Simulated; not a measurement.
p-channel MOS with a buried SiGe layer: buried and surface channels: two steps of the calculation.

Gate, insulator, undoped silicon cap (tc), undoped SiGe layer (tw), n-type body with full ionisation. One permittivity for all semiconductor layers. u is the upward band bending at the top of the SiGe layer, where the buried holes p2 sit as a sheet; the surface holes p1 sit at the insulator. Each sheet is one two-dimensional band: p = D Vt ln(1 + exp(eta)), D = m m0 q/(pi hbar^2). E0 = Eg - Vt ln(Nc/Nd) is the height of the Fermi level above the valence edge in the neutral body. Cox = eps0 eox/tox.

Inputs (values chosen for the exercise); band and dielectric values close to those of silicon: temperature T = 250 K; band gap Eg = 1.13 eV; relative permittivity eps_r = 11.8; conduction-band density of states at T Nc = 2.12e19 cm^-3; relative permittivity of the gate insulator (close to aluminium oxide) eox = 9.17; insulator thickness tox = 6.1 nm; donor density of the body below the channel Nd = 1.3e17 cm^-3; flat-band voltage Vfb = 0.09 V; germanium fraction of the buried layer x = 0.43; valence-band offset per unit of x kv = 0.82 eV; silicon cap thickness tc = 5 nm; thickness of the SiGe layer tw = 9 nm; density-of-states mass of holes at the surface m1 = 0.48 m0; density-of-states mass of holes in the SiGe m2 = 0.33 m0; hole mobility at the surface u1 = 74 cm^2/(V s); hole mobility in the SiGe u2 = 390 cm^2/(V s); quantisation energy, taken equal in both channels Eq = 0.04 eV; gate voltage Vg = -1.31 V.

Constants: q = 1.602176634e-19 C, kB = 1.380649e-23 J/K, hbar = 1.054571817e-34 J s, m0 = 9.1093837015e-31 kg, Vt = kB T/q, eps0 = 8.8541878128e-14 F/cm where lengths are in cm. Results are converted to the units shown.

Question 1. New u. Depletion below the SiGe: u - Vt = q Nd W^2/(2 eps0 eps_r) + q Nd W tw/(eps0 eps_r); N_dep = Nd W; eta2 = (u + kv x - Eq - E0)/Vt; us = u + q (N_dep + p2) tc/(eps0 eps_r); eta1 = (us - Eq - E0)/Vt; Vg = Vfb - us - q (N_dep + p1 + p2)/Cox. Newton step u(new) = u - (Vg(u) - Vg)/s, s = dVg/du by central differences over 1e-6 V.

u after iteration 1 = 0.72794364 V

Wanted: W; N_dep; p2; us; p1; Vg(u); s; u after iteration 2.

Answer 1.

W = 75.664 nm
N_dep = 9.8363e11 cm^-2
p2 = 3.7748e12 cm^-2
us = 1.0928 V
p1 = 7.3863e12 cm^-2
Vg(u) = -2.4647 V
s = -191.97
u after iteration 2 = 0.72193 V

Question 2. Hole sheets and mean mobility. Share p2/(p1 + p2); mean mobility (u1 p1 + u2 p2)/(p1 + p2); field in the cap q (N_dep + p2)/(eps0 eps_r).

converged u = 0.71313802 V

Give: p2; p1; share in the SiGe; mean mobility; field in the cap; drop across the cap.

Answer 2.

p2 = 2.461e12 cm^-2
p1 = 8.697e10 cm^-2
share in the SiGe = 96.59 %
mean mobility = 379.2 cm^2/(V s)
field in the cap = 0.5264 MV/cm
drop across the cap = 0.2632 V

The drop across the cap is 0.746 of the offset kv x = 0.353 eV, so the surface is the shallower well for holes.

Range of the model: Fixed quantisation energies and sheet charges are rough: real levels rise with the field, and thin caps let the two channels merge.

Computed by a small program: `OMP_NUM_THREADS=1 python calculate.py 2042177 2042178 out.jsonl`, one thread of a shared Intel Xeon 2.30GHz, about 0.02 s for the whole run.
